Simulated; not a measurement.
# Interface traps by the conductance method, one level, step by step

Computed by a small program: `OMP_NUM_THREADS=1 python calculate.py 2030013 2030014 out.jsonl`, one thread of a shared Intel Xeon 2.30GHz, about 0.01 s for the whole run. Printed values are rounded.

MOS capacitor on an n-type substrate; psi is the band bending, negative in depletion; only majority carriers are counted. The traps exchange electrons with the conduction band; their admittance lies in parallel with Cd, and that pair in series with Cox and Rs. w = 2 pi f.

Values chosen for this exercise; band and dielectric values close to those of 4H silicon carbide:
```
symbol,value,unit,meaning
T,200,K,temperature
eps_r,9.76,,relative permittivity
Nd,1.2e17,cm^-3,donor density
EOT,9.6,nm,equivalent oxide thickness
ps,-0.132,V,band bending psi
sn,4.1e-16,cm^2,capture cross-section for electrons
vth,1.6e7,cm/s,thermal velocity
Nt,1.7e11,cm^-2,density of the level
Rs,0,ohm cm^2,series resistance times area
ft,0.2,,occupation of the level at this bias
f,1.1e6,Hz,signal frequency
```

Constants: q = 1.602176634e-19 C, kB = 1.380649e-23 J/K, Vt = kB T/q, eps0 = 8.8541878128e-14 F/cm where lengths are in cm. Results are converted to the units shown.

## Capacitances and time constant

Cox = 3.9 eps0/EOT, LD = sqrt(eps0 eps_r Vt/(q Nd)), u = psi/Vt, Cd = (eps0 eps_r/(sqrt(2) LD)) |exp(u) - 1|/sqrt(exp(u) - u - 1); ns = Nd exp(u); tau = ft/(sn vth ns), Cit = q Nt ft (1 - ft)/Vt.

Cox = 359.701 nF/cm^2
Cd = 268.908 nF/cm^2
ns = 5.66145e13 cm^-3
tau = 5.38516e-7 s
Cit = 252.858 nF/cm^2

## Parallel conductance and capacitance

With x = w tau: Gp/w = Cit x/(1 + x^2), Cp = Cd + Cit/(1 + x^2).

x = 3.72195
Gp/w = 63.3629 nF/cm^2
Cp = 285.933 nF/cm^2

The peak of Gp/w lies at x = 1 with the height 0.5 Cit; this frequency gives 0.251 Cit.

## What the bridge reads

Z = Rs + 1/(i w Cox) + 1/(Gp + i w Cp); the bridge reads 1/Z = Gm + i w Cm.

Cm = 161.213 nF/cm^2
Gm/w = 19.4798 nF/cm^2

## Extraction from the readings

Ignoring Rs: Gp/w = w Cox^2 Gm/[Gm^2 + w^2 (Cox - Cm)^2].

extracted Gp/w = 63.3629 nF/cm^2

With Rs = 0 this returns Gp/w exactly.
